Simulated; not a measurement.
Leakage through a gate insulator: direct, Fowler-Nordheim, trap-assisted and Poole-Frenkel currents. Thickness at fixed voltage. Computed by a small Python program. Command: `OMP_NUM_THREADS=1 python calculate.py 3013916 3013917 out.jsonl oxideleak sweep`. One thread of a shared host (Intel(R) Xeon(R) Processor @ 2.30GHz), about 0.01 s of CPU time with the checks.

Electrons enter from the cathode Fermi level at x = 0; the conduction band of the insulator lies phi_b - e F x above it, F = V/t. WKB exponents use a parabolic band with mass m.

Inputs (values chosen for the exercise, with an insulator like HfO2): barrier phi_b = 1.57 eV; tunnelling mass m = 0.21 m_0; static constant eps_ox = 21.6; voltage across the insulator V = 0.68 V; trap depth phi_t = 0.72 eV; trap density N_t = 2e+17 cm^-3; attempt rate nu_0 = 2e+12 1/s; activation of capture E_a = 0.16 eV; temperature T = 200 K.

Constants: hbar^2/(2 m_0) = 3.80998212 eV angstrom^2; e = 1.602176634e-19 C; hbar = 1.054571817e-34 J s; k_B = 8.617333262e-05 eV/K.

Method:
- For a level a distance phi(x) below the band, the WKB exponent is 2 int kappa dx with kappa = sqrt(m phi/(hbar^2/2m_0)); for a linear barrier from phi_1 down to phi_2 = max(phi_1 - e F d, 0) it is G = (4/3) sqrt(m/(hbar^2/2m_0)) (phi_1^(3/2) - phi_2^(3/2))/(e F).
- J_tun = e^3 F^2/(16 pi^2 hbar m phi_b) x exp(-G) / [1 - sqrt(phi_2/phi_b)]^2 with the free-electron mass in the cathode (m in m_0), phi_2 = max(phi_b - e V, 0): direct tunnelling for e V < phi_b, Fowler-Nordheim above. Image forces, back-flow and the limit on supply are left out, so J_tun is overstated below about 0.5 V.
- Equivalent oxide thickness = 3.9 t/eps_ox.
- A trap at depth x lies phi_t below the band. Capture: tunnel at the cathode Fermi level from 0 to x (G_in from phi_1 = phi_b), rate nu_0 exp(-G_in - E_c/k_B T) with E_c = E_a + max(phi_b - phi_t - e F x, 0), the last term being the height of the trap above the cathode Fermi level. Emission: tunnel from the trap level to the anode (G_out from phi_1 = phi_t over t - x), rate nu_0 exp(-G_out - E_a/k_B T). Re-emission to the cathode follows from detailed balance, rate_back = rate_in exp(dE/k_B T) with dE = phi_b - phi_t - e F x. Each trap passes R = rate_in rate_out/(rate_in + rate_back + rate_out) electrons per second; filling from the anode is left out.
- J_TAT = e N_t int_0^t R dx by the midpoint rule on 400 intervals; the most effective depth is the midpoint with the largest R, rounded to 0.01 nm.
- J = J_tun + J_TAT (the Poole-Frenkel bound is not added); the ratio J/J_tun is the excess that stress-made traps add.

One run for each value:
```
thickness t (nm)  tunnelling current J_tun (A/cm^2)  trap-assisted current J_TAT (A/cm^2)  field F (MV/cm)  J/J_tun
1.2                                      4.8486e+06                            2.1444e-09           5.6667        1
1.5                                      6.5390e+05                            5.8936e-10           4.5333        1
1.9                                      5.1106e+04                            9.9111e-11           3.5789        1
2.4                                      2.3901e+03                            1.0077e-11           2.8333        1
3.0                                      6.7923e+01                            6.1774e-13           2.2667        1
3.8                                      6.6567e-01                            1.4307e-14           1.7895        1
4.8                                      2.3230e-03                            1.2675e-16           1.4167        1
6.0                                      2.9315e-06                            4.6058e-19           1.1333        1
```

Describe the trends.

Over the rows, tunnelling current J_tun (A/cm^2) falls from 4.85e6 to 2.93e-6 (exponent d ln y / d ln x -9.0 between the first rows and -30 between the last); trap-assisted current J_TAT (A/cm^2) falls from 2.14e-9 to 4.61e-19 (exponent d ln y / d ln x -5.8 between the first rows and -25 between the last); field F (MV/cm) falls from 5.67 to 1.13 (exponent d ln y / d ln x about -1.0 throughout).

Caution (rows 1.20): this field is near or above the usual breakdown field of such an insulator. Caution (rows 4.80, 6.00): a current below about 1e-15 A/cm^2 is not measurable.
